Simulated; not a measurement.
Inside a calculation. Model: sublimation growth of silicon carbide: vapour species, transport through an inert gas, growth rate and heat balance. Computed by a small Python program that keeps every step. Command: `OMP_NUM_THREADS=1 python calculate.py 3121283 3121284 out.jsonl pvt walk`. One thread of a shared host (Intel(R) Xeon(R) Processor @ 2.30GHz), about 0.01 s of CPU time with the checks. Intermediate numbers are printed to about 6 digits and carried at full precision; extremes and crossings named in words are read from the listed rows.

One-dimensional transport from source to seed; both surfaces are in equilibrium with SiC and carbon. Silicon is in excess in the vapour, so the carbon flux sets the growth. Molar volume of SiC 12.47 cm^3/mol; masses 28.09, 68.18 and 52.11 g/mol for Si, Si2C and SiC2.

Inputs (values chosen for the exercise, of the order of those over SiC in contact with graphite):

| quantity | value | unit |
|---|---|---|
| A(Si) | 12.79 | - |
| B(Si) | 27470 | K |
| A(Si2C) | 14.84 | - |
| B(Si2C) | 34110 | K |
| A(SiC2) | 15.08 | - |
| B(SiC2) | 34150 | K |
| seed temperature T | 2480 | K |
| source less seed temperature | 27 | K |
| gap L | 1.3 | cm |
| inert gas pressure p | 260 | Pa |
| diffusivity at 273 K and 1e5 Pa | 0.14 | cm^2/s |
| temperature exponent of D | 1.83 | - |
| sticking coefficient alpha | 1 | - |
| thermal conductivity of the crystal | 0.19 | W/(cm K) |
| heat released per mole of SiC | 603 | kJ/mol |
| boule length | 0.53 | cm |

Constants: k_B = 1.380649e-23 J/K; u = 1.6605390666e-27 kg; N_A = 6.02214076e+23 1/mol.

## Vapour at seed and source

log10(p_i/Pa) = A_i - B_i/T. Si/C = (p_Si + 2 p_Si2C + p_SiC2)/(p_Si2C + 2 p_SiC2); the carbon carried is p_Si2C + 2 p_SiC2.

pressures at the seed (Pa): Si 51.6877, Si2C 12.1890, SiC2 20.4098

pressures at the source (Pa): Si 68.0269, Si2C 17.1434, SiC2 28.7171

Si/C in the vapour at the seed = 1.82000

total at the source = 113.887 Pa

ratio of carbon carried, source over seed = 1.40690

Si is the main species at the seed. Caution: the vapour is not dilute in the inert gas, so convective (Stefan) flow, left out here, raises the flux.

## Transport and growth rate

D = D0 (T_m/273)^n (1e5/p) at the mean temperature T_m. Flux of species i: J_i = (p_source - p_seed)/(R_d + R_i), R_d = k_B T_m L/D, R_i = 2 sqrt(2 pi m_i k_B T_m)/alpha for the two surfaces. Growth rate = (J_Si2C + 2 J_SiC2) V_m/N_A. Excess silicon = (J_Si + 2 J_Si2C + J_SiC2)/(J_Si2C + 2 J_SiC2) - 1.

D = 3084.17 cm^2/s

R_d/R_i for SiC2 = 5.30330

fluxes (1/(cm^2 s)): Si 9.89057e+17, Si2C 2.80848e+17, SiC2 4.81662e+17

growth rate = 0.927467 mm/h

excess silicon per SiC grown = 0.633548

time for the boule at this rate = 5.71449 h

Diffusion through the gas limits the rate. These fluxes carry 0.63 silicon atoms per SiC beyond what growth needs; they must escape or react with the walls, and the source is left rich in carbon.

## Self-heating of the growth face

The heat of growth q = rate x heat/V_m must flow back through the boule and raises its face by q h/k. With the back of the boule held at T, the face sits at T + x where x = q(T + x, dT - x) h/k; other heat flows are left out.

heat of growth at the first rate = 1.24580 W/cm^2

rise of the face x = 3.12835 K

rate with self-heating = 0.834920 mm/h

loss of rate = 9.97850 %

## Pressure as the throttle

The formulas are those given above.

Against the inert gas pressure:

| p (Pa) | D (cm^2/s) | R_d/R_i for SiC2 | rate (mm/h) |
|---|---|---|---|
| 10 | 8.01884e+04 | 2.03973e-01 | 4.76104e+00 |
| 30 | 2.67295e+04 | 6.11920e-01 | 3.57688e+00 |
| 100 | 8.01884e+03 | 2.03973e+00 | 1.91308e+00 |
| 300 | 2.67295e+03 | 6.11920e+00 | 8.21650e-01 |
| 1000 | 8.01884e+02 | 2.03973e+01 | 2.74203e-01 |
| 3000 | 2.67295e+02 | 6.11920e+01 | 9.44352e-02 |
| 10000 | 8.01884e+01 | 2.03973e+02 | 2.86636e-02 |
| 30000 | 2.67295e+01 | 6.11920e+02 | 9.58675e-03 |
| 80000 | 1.00235e+01 | 1.63179e+03 | 3.59882e-03 |

The exponent d ln(rate)/d ln p is -0.26 between the first rows and -1.00 between the last; R_d equals R_i at p = 49 Pa. At 8e4 Pa the rate is 0.013 of that at 1000 Pa, which is why a high pressure can hold growth back during heat-up. Rows with p below a few times 110 Pa, the vapour pressure of the source, are outside the dilute model.

Checks made by the program: small-dT limit of the rate against the derivative of the pressures (relative difference 6e-06).
